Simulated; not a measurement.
Changing the HCl per H2 in the feed y_h: gas equilibrium in the Si-H-Cl system over solid silicon: deposition, etching and selectivity. Computed by a small Python program. Command: `OMP_NUM_THREADS=1 python calculate.py 3022767 3022768 out.jsonl sicl sweep`. One thread of a shared host (Intel(R) Xeon(R) Processor @ 2.30GHz), about 0.4 s of CPU time with the checks.

Ideal gas over pure silicon; species H2, HCl, SiCl4, SiHCl3, SiH2Cl2, SiCl2; Cl2 and SiH4 are negligible. Pressures in bar.

Inputs (values chosen for the exercise, modelled on the Si-H-Cl system): temperature T = 1460 K; pressure p = 1 bar; source per H2 in the feed y_s = 0.0053; start: log10 p(HCl)/bar = -3; largest number of steps = 60.

Silicon source: SiHCl3.

dH of formation from Si, H2, Cl2 (kJ/mol): HCl -94.82, SiCl4 -661.2, SiHCl3 -500.9, SiH2Cl2 -326.1, SiCl2 -171.9

dS of formation (J/(mol K)): HCl 5.99, SiCl4 -123, SiHCl3 -105, SiH2Cl2 -92.5, SiCl2 35.8

Constants: R = 8.314462618 J/(mol K).

Method:
- Per H2: Cl = 3 y_s + y_h, H = 2 + 1 y_s + y_h, Si = y_s. Cl/H is conserved; Si/Cl is not.
- K_i = exp[-(dH_i - T dS_i)/(R T)]. Eliminating Cl2 with HCl, a species SiH_a Cl_c has p = K_i K_HCl^(-c) p(HCl)^c p(H2)^((a - c)/2) =: Q_i p(HCl)^c p(H2)^((a - c)/2).
- Two unknowns: for a trial p(HCl), p(H2) follows from the sum of pressures = p; the residual is r = log10[(sum c p)/(2 p(H2) + sum a p)] - log10(Cl/H), the sums running over all species with c chlorine and a hydrogen atoms, HCl included.
- Newton steps in log10 p(HCl) with a backward difference of 1e-6; where no p(H2) fits (a dash) the trial is lowered by 0.5 and later steps stay below it, by halving; the larger root for p(H2) is taken; stop at |r| < 1e-10.
- (Si/Cl) in equilibrium = sum of silicon species/(sum c p). Yield = 1 - (Si/Cl)eq/(Si/Cl)feed: positive for deposition, negative for etching. The feed is at the boundary when y_s/(Cl per H2) equals the equilibrium ratio.

One run for each value:
```
HCl per H2 in the feed y_h  equilibrium yield  Si/Cl in equilibrium  Si/Cl in the feed  share of chlorine as HCl
0.0011                                 0.8043               0.06101            0.31176                   0.87253
0.0021                                 0.7829               0.06393            0.29444                   0.86610
0.0040                                 0.7398               0.06930            0.26633                   0.85415
0.0077                                 0.6475               0.07916            0.22458                   0.83186
0.0290                                -0.0476               0.12366            0.11804                   0.72487
0.0560                                -1.1723               0.16013            0.07371                   0.62736
0.1100                                -3.7699               0.20080            0.04210                   0.50408
0.2100                                -8.9769               0.23407            0.02346                   0.38558
```

Give the missing row, HCl per H2 in the feed y_h = 0.0150.

Computed row:
```
HCl per H2 in the feed y_h  equilibrium yield  Si/Cl in equilibrium  Si/Cl in the feed  share of chlorine as HCl
0.0150                                 0.4371               0.09655            0.17152                   0.79139
```

Interpolating between the two neighbouring rows (the first column on a logarithmic scale, the others too where they are positive) misses most in equilibrium yield, by 32 %. Over the rows, equilibrium yield falls from 0.804 to -8.98; Si/Cl in equilibrium rises from 0.0610 to 0.234 (exponent d ln y / d ln x 0.072 between the first rows and 0.24 between the last); Si/Cl in the feed falls from 0.312 to 0.0235 (exponent d ln y / d ln x -0.088 between the first rows and -0.90 between the last). Added HCl lowers Si/Cl of the feed, which meets that of the equilibrium between y_h = 0.015 and 0.029, the boundary between growth and etching.
